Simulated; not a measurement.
Worked calculation: Ellingham lines: oxide stability, oxygen pressures, gas ratios and reactions at interfaces. Computed by a small Python program that keeps every step. Command: `OMP_NUM_THREADS=1 python calculate.py 3011522 3011523 out.jsonl elling walk`. One thread of a shared host (Intel(R) Xeon(R) Processor @ 2.30GHz), about 0.01 s of CPU time with the checks. Intermediate numbers are printed to about 6 digits and carried at full precision; extremes and crossings named in words are read from the listed rows.

dG = dH - T dS with constant dH and dS, pure solids at unit activity unless said otherwise, pressures in bar. The gas reaction is 2 H2 + O2 -> 2 H2O. Melting, changes of phase, lower oxides and carbides, which would bend or add lines, are left out.

Inputs (values chosen for the exercise, modelled on Al2O3 (oxide 1) and WO2 (oxide 2)):

| quantity | value | unit |
|---|---|---|
| dH of oxide 1 | -1122 | kJ/mol O2 |
| dS of oxide 1 | -211 | J/(mol K) |
| dH of oxide 2 | -583.3 | kJ/mol O2 |
| dS of oxide 2 | -166 | J/(mol K) |
| dH of the gas reaction | -492 | kJ/mol O2 |
| dS of the gas reaction | -110 | J/(mol K) |
| metal atoms per O2 in oxide 1, n | 1.333333 | - |
| activity of metal 1 in an alloy | 0.0029 | - |
| temperature T | 625 | K |
| gas ratio supplied, reducing over oxidising | 1.7e+06 | - |
| dH of 2 C + O2 -> 2 CO | -223 | kJ/mol O2 |
| dS of 2 C + O2 -> 2 CO | 175 | J/(mol K) |

Reactions per mole of O2: 4/3 Al + O2 -> oxide 1; W + O2 -> oxide 2. Gas buffer: H2/H2O.

Constants: R = 8.314462618 J/(mol K).

## Free energies and dissociation pressures

dG = dH - T dS; metal and oxide coexist at log10 p(O2) = dG/(R T ln 10).

dG of oxide 1 = -990.125 kJ/mol O2

dG of oxide 2 = -479.55 kJ/mol O2

log10 p(O2) of oxide 1 = -82.7485

log10 p(O2) of oxide 2 = -40.0778

Oxide 1 lies lower, so its metal takes oxygen from the other oxide. Such pressures are far below any vacuum and are set only by buffers.

## Displacement at an interface

Metal 2 + oxide 1 -> metal 1 + oxide 2 has dG_x = dG_2 - dG_1 per mole of O2 moved. With metal 1 dissolved at activity a the reaction gains n R T ln a; it is at equilibrium for log10 a* = -dG_x/(n R T ln 10). The lines cross at T_x = (dH_2 - dH_1)/(dS_2 - dS_1).

dG_x, pure metals = 510.575 kJ/mol O2

dG_x at the activity a = 470.090 kJ/mol O2

log10 a* = -32.0030

Crossing temperature T_x: none between 300 and 2500 K

Oxide 1 is stable against metal 2, which can dissolve metal 1 only up to the activity 10^-32.0. Compounds of the two metals and mixed oxides are left out and can change the verdict.

## The gas buffer

log10 p(O2) of the gas = dG_gas/(R T ln 10) - 2 log10(ratio); an oxide is in equilibrium with the ratio log10 r* = (dG_gas - dG_oxide)/(2 R T ln 10).

dG of the gas reaction = -423.25 kJ/mol O2

log10 p(O2) of the gas = -47.8335

log10 r* of oxide 1 = 23.6879

log10 r* of oxide 2 = 2.35260

The gas oxidises metal 1 and keeps metal 2 clean: selective oxidation. The window for selective oxidation is 21.34 decades of the ratio wide.

## Temperature at which the supplied gas reduces oxide 1; reduction by carbon

With r* the gas ratio in equilibrium with oxide 1 (a higher ratio reduces it), r* = ratio at T_r = (dH_gas - dH_1)/(dS_gas - dS_1 + 2 R ln ratio), given only if between 300 and 2500 K. Carbon reduces oxide 1 at 1 bar of CO above T_C = (dH_C - dH_1)/(dS_C - dS_1); log10 p(CO) at T = (dG_1 - dG_C)/(2 R T ln 10).

T_r: 1855 K

T_C = 2329.02 K

log10 p(CO) = -27.4853

The CO line falls with T because the reaction makes gas, while oxide lines rise, so they cross. Pumping CO down to 1e-6 bar lowers T_C to 1460 K. Caution: T_C lies far above the range where constant dH and dS hold.

## The diagram

dG = dH - T dS for each reaction; the gas line is dG_gas - 2 R T ln(ratio), that is R T ln p(O2) of the supplied gas; the ratio in equilibrium with an oxide is log10 r* = (dG_gas - dG_oxide)/(2 R T ln 10).

Lines (kJ/mol O2):

| T (K) | oxide 1 | oxide 2 | supplied gas | log10 r* 1 | log10 r* 2 |
|---|---|---|---|---|---|
| 500 | -1016.50 | -500.3 | -556.280 | 30.2694 | 3.30639 |
| 650 | -984.85 | -475.4 | -575.565 | 22.6754 | 2.20587 |
| 800 | -953.20 | -450.5 | -594.849 | 17.9292 | 1.51804 |
| 950 | -921.55 | -425.6 | -614.133 | 14.6818 | 1.04742 |
| 1100 | -889.90 | -400.7 | -633.417 | 12.3200 | 0.70515 |
| 1250 | -858.25 | -375.8 | -652.701 | 10.5251 | 0.44503 |
| 1400 | -826.60 | -350.9 | -671.985 | 9.1148 | 0.24065 |
| 1600 | -784.40 | -317.7 | -697.697 | 7.6457 | 0.02775 |

Oxide 1 is stable in the supplied gas at all these T. Oxide 2 is reduced in the supplied gas at all these T. The gap of log10 r* between the oxides goes from 27.0 to 7.6 decades: it is the difference in dG over 2 R T ln 10.

Checks made by the program: the equilibrium ratio against the equilibrium constant of the reduction (relative difference below 1e-10).
